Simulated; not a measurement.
Inside a calculation. Model: thermodynamics of metal silicides: hull, first phase, silicon consumed, nucleation and stability against SiO2. Computed by a small Python program that keeps every step. Command: `OMP_NUM_THREADS=1 python calculate.py 3019531 3019532 out.jsonl silphase walk`. One thread of a shared host (Intel(R) Xeon(R) Processor @ 2.30GHz), about 0.01 s of CPU time with the checks. Intermediate numbers are printed to about 6 digits and carried at full precision; extremes and crossings named in words are read from the listed rows.

Entropies of formation of the solids are neglected, so heats stand for free energies. Si fractions: M2Si 0.3333, MSi 0.5000, MSi2 0.6667.

Inputs (values chosen for the exercise, of the order of those of nickel silicides for heats and volumes only):
```
quantity                                      value          unit
heat of formation of M2Si                     -46.1  kJ/mol atoms
heat of formation of MSi                      -41.2  kJ/mol atoms
heat of formation of MSi2                     -28.5  kJ/mol atoms
molar volume of M                              6.59      cm^3/mol
molar volume of Si                            12.06      cm^3/mol
Si fraction x_e at the lowest liquidus         0.32             -
metal thickness t                               9.8            nm
silicon available t_Si                           88            nm
change of interface energy gamma               0.35         J/m^2
temperature T                                  1050             K
dG of SiO2 at 900 K per mole of O2             -750        kJ/mol
dG of the oxide of M at 900 K per mole of O2   -310        kJ/mol
```

Phases: M2Si, MSi, MSi2.

volumes of the three phases per mole of M (cm^3/mol): 9.86  15  23.9

resistivities of the three phases (microohm cm): 48  11  27

Constants: e = 1.602176634e-19 C; k_B = 8.617333262e-05 eV/K.

## Which phases are stable

A phase is stable if it lies below every straight line between a phase on its left and one on its right (M and Si at zero). Distance = its heat less the lowest such line, negative for a stable phase.

distance to the lowest tie line (kJ/mol atoms): M2Si -18.6333, MSi -3.9000, MSi2 -1.0333

All three are stable.

## First phase

Effective heat of formation: at the interface the mixture has the Si fraction x_e; the limiting element scales the heat, H_eff = H x_e/x if x_e < x, H (1 - x_e)/(1 - x) otherwise. The rule names the most negative as the first phase; its restriction to congruently melting phases is left out here.

H_eff (kJ/mol atoms): M2Si -44.256, MSi -26.368, MSi2 -13.680

most negative H_eff = -44.256 kJ/mol atoms

The rule picks M2Si, ahead of MSi by 17.9 kJ/mol. The rule is empirical and ignores nucleation barriers.

## Thickness, silicon consumed, volume change, sheet resistance

Per phase M_a Si_b, for ample silicon (not limited to t_Si): silicide thickness = t V/V_M; silicon consumed = t (b/a) V_Si/V_M; net volume change = V/(V_M + (b/a) V_Si) - 1; the top surface lies (silicide thickness - silicon consumed) above the old interface; sheet resistance = resistivity/thickness.

Films:
```
phase  thickness (nm)  Si consumed (nm)  volume change (%)  top above old interface (nm)  sheet resistance (ohm)
M2Si          14.6628            8.9672           -21.8700                       5.69560                 32.7359
MSi           22.3065           17.9344           -19.5710                       4.37208                  4.9313
MSi2          35.5417           35.8689           -22.1752                      -0.32716                  7.5967
```

silicon consumed by MSi = 17.9344 nm

sheet resistance of MSi = 4.93129 ohm

For a given sheet resistance the silicon consumed goes as resistivity x (b/a)/V: M2Si 2.43, MSi 0.733, MSi2 2.26. It is least for MSi, which matters on shallow junctions and thin silicon. All three reactions shrink the total volume.

## End state on a thin silicon layer

Overall Si fraction x0 = (t_Si/V_Si)/(t_Si/V_Si + t/V_M). In equilibrium the two stable phases that bracket x0 share the atoms by the lever rule.

overall Si fraction x0 = 0.830702

End state: MSi2 + Si

share of atoms in the Si-richer phase = 0.492107

## Nucleation of MSi2 from MSi and Si

Where free silicon remains, MSi + Si -> MSi2 gains dH = 3 H(MSi2) - 2 H(MSi) per mole of M; per volume dG = |dH|/V(MSi2); r* = 2 gamma/dG, W* = 16 pi gamma^3/(3 dG^2). For comparison the same with MSi forming from the elements, 2 |H(MSi)|/V(MSi).

dH of the reaction = -3.1 kJ/mol M

driving force = 0.129707 kJ/cm^3

critical radius = 5.39677 nm

barrier W* = 266.511 eV

W*/(k_B T) = 2945.46

barrier for MSi from the elements = 0.148583 eV

The barrier is 1800 times that of MSi from the elements, since little energy is left to gain: homogeneous nucleation is out of reach, and only sites that cut the interface energy (grain boundaries, triple junctions) can start it.

## Metal on SiO2

Per mole of O2: M + SiO2 -> oxide of M + (1/b) M_a Si_b has dG = G(oxide of M) - G(SiO2) + ((a + b)/b) H for each silicide; without silicide the last term is absent.

dG without silicide = 440 kJ/mol O2

dG with silicide (kJ/mol O2): M2Si 301.70, MSi 357.60, MSi2 397.25

lowest dG = 301.7 kJ/mol O2

The metal is stable on SiO2 (a tie line joins them), which helps in self-aligned silicide steps; adhesion to the oxide is then often poor.

## First phase against the interface composition

The formulas are those given above.

H_eff (kJ/mol atoms):
```
x_e       M2Si      MSi     MSi2  first phase
0.10  -13.8300   -8.240   -4.275         M2Si
0.20  -27.6600  -16.480   -8.550         M2Si
0.30  -41.4900  -24.720  -12.825         M2Si
0.36  -44.2560  -29.664  -15.390         M2Si
0.42  -40.1070  -34.608  -17.955         M2Si
0.48  -35.9580  -39.552  -20.520          MSi
0.54  -31.8090  -37.904  -23.085          MSi
0.60  -27.6600  -32.960  -25.650          MSi
0.66  -23.5110  -28.016  -28.215         MSi2
0.75  -17.2875  -20.600  -21.375         MSi2
```

Each phase is a triangle with its apex at its own composition. In order of x_e the first phase is M2Si, then MSi, then MSi2. On either side of all three the ranking is that of H/x (Si-poor) or H/(1 - x) (Si-rich).

Checks made by the program: conservation of silicon atoms (relative difference below 1e-10).
